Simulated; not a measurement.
# Inputs raised by 10 %, one at a time

Model: MOS capacitor with interface traps: C-V stretch-out, conductance peak and subthreshold swing. Computed by a small Python program. Command: `OMP_NUM_THREADS=1 python calculate.py 3017617 3017618 out.jsonl mostraps sens`. One thread of a shared host (Intel(R) Xeon(R) Processor @ 2.30GHz), about 0.01 s of CPU time with the checks.

Energies at the interface are counted from the valence band. psi > 0 means bending towards depletion, so the surface potential is -psi. Boltzmann statistics, full ionisation, no quantum confinement. Traps are neutral when filled up to E_n, with a sharp (zero-temperature) occupation.

Inputs (values chosen for the exercise, modelled on 4H-SiC, with an insulator like Si3N4): gap E_g = 3.29 eV; electron mass m_e = 0.405 m_0; valleys M_c = 3; hole mass m_h = 1.99 m_0; dielectric constant eps_s = 9.54; doping N = 5.4e+16 cm^-3; insulator constant eps_ox = 6.95; insulator thickness t_ox = 4.4 nm; work-function difference phi_ms = -0.19 V; fixed charge N_f = 3.2e+10 cm^-2; trap density D_0 = 3.1e+12 cm^-2 eV^-1; neutrality level E_n = 2.09 eV; band bending towards depletion psi = 0.27 V; temperature T = 300 K; peak density D_1 = 2.2e+13 cm^-2 eV^-1; peak width w = 0.15 eV; peak position E_p = 1.81 eV.

Substrate: n-type. Trap spectrum: flat plus a Gaussian peak.

Constants: m_0 = 9.1093837015e-31 kg; k_B = 1.380649e-23 J/K; h = 6.62607015e-34 J s; k_B = 8.617333262e-05 eV/K; eps_0 = 8.8541878128e-12 F/m; e = 1.602176634e-19 C.

Method:
- N_c = 2 M_c (2 pi m_e k_B T/h^2)^(3/2) and N_v = 2 (2 pi m_h k_B T/h^2)^(3/2), masses in units of m_0.
- n_i = sqrt(N_c N_v) exp(-E_g/2 k_B T); E_F = E_g - k_B T ln(N_c/N); phi_B = (k_B T/e) ln(N/n_i); L_D = sqrt(eps_s eps_0 k_B T/(e^2 N)); C_ox = eps_ox eps_0/t_ox.
- With u = psi/k_B T and r = (n_i/N)^2: F = sqrt(exp(-u) + u - 1 + r (exp(u) - u - 1)); Q_s = +sign(u) sqrt(2) eps_s eps_0 (k_B T/e) F/L_D; C_s = (eps_s eps_0/(sqrt(2) L_D)) |1 - exp(-u) + r (exp(u) - 1)|/F; at high frequency, below strong inversion, the terms in r are dropped.
- D(E) = D_0 + D_1 exp(-(E - E_p)^2/2 w^2).
- E_F at the interface is E_s = E_F - psi; Q_it = -e int from E_n to E_s of D(E) dE; C_it = e D(E_s) (per volt); V_G = phi_ms - psi - (Q_s + Q_it + e N_f)/C_ox.
- C_LF = [1/C_ox + 1/(C_s + C_it)]^-1; C_HF = [1/C_ox + 1/C_s(HF)]^-1; high-low estimate D = [(1/C_LF - 1/C_ox)^-1 - (1/C_HF - 1/C_ox)^-1]/e; stretch-out |dV_G/d psi| = 1 + (C_s + C_it)/C_ox; swing factor at this bending (the subthreshold swing when psi lies between phi_B and 2 phi_B) S = ln(10) (k_B T/e)(1 + (C_s(HF) + C_it)/C_ox).

Runs:
```
input moved                        from        to  swing factor S (mV/decade)  C_LF (microF/cm^2)  C_HF (microF/cm^2)  stretch-out
base run                              -         -                      85.873             0.42909             0.11249       1.4426
trap density D_0 (cm^-2 eV^-1)  3.1e+12  3.41e+12                      87.987             0.45238             0.11249       1.4781
peak density D_1 (cm^-2 eV^-1)  2.2e+13  2.42e+13                      85.873             0.42909             0.11249       1.4426
insulator thickness t_ox (nm)       4.4      4.84                      88.508             0.41632             0.11160       1.4869
insulator constant eps_ox          6.95     7.645                      83.478             0.44140             0.11332       1.4024
doping N (cm^-3)                5.4e+16  5.94e+16                      86.127             0.43195             0.11752       1.4469
temperature T (K)                   300       330                      94.491             0.42940             0.11304       1.4431
dielectric constant eps_s          9.54    10.494                      86.127             0.43195             0.11752       1.4469
```

Exponents ln(y'/y) / ln(x'/x):
```
input                      swing factor S    C_LF    C_HF  stretch-out
trap density D_0                    0.255   0.555   0.000        0.255
peak density D_1                    0.000   0.000   0.000        0.000
insulator thickness t_ox            0.317  -0.317  -0.084        0.317
insulator constant eps_ox          -0.297   0.297   0.077       -0.297
doping N                            0.031   0.070   0.459        0.031
temperature T                       1.003   0.008   0.051        0.003
dielectric constant eps_s           0.031   0.070   0.459        0.031
```

Which inputs matter most for each result?

Among the inputs moved here: swing factor S answers most in size to temperature T (exponent +1.003), next to insulator thickness t_ox (+0.317); its exponent is below 0.0005 for peak density D_1. Its exponent +1.003 in temperature T: the thermal factor k_B T ln 10. C_LF answers most in size to trap density D_0 (exponent +0.555), next to insulator thickness t_ox (-0.317); its exponent is below 0.0005 for peak density D_1. C_HF answers most in size to dielectric constant eps_s (exponent +0.459), and about equally to doping N (+0.459); its exponent is below 0.0005 for trap density D_0, peak density D_1. Stretch-out answers most in size to insulator thickness t_ox (exponent +0.317), next to insulator constant eps_ox (-0.297); its exponent is below 0.0005 for peak density D_1.

Caution (all rows): traps deeper than about 24 k_B T and minority carriers reach equilibrium slowly or not at all, so the charges here are limits for very slow sweeps.

Extremes, crossings and ranges named in words are read from the listed rows.
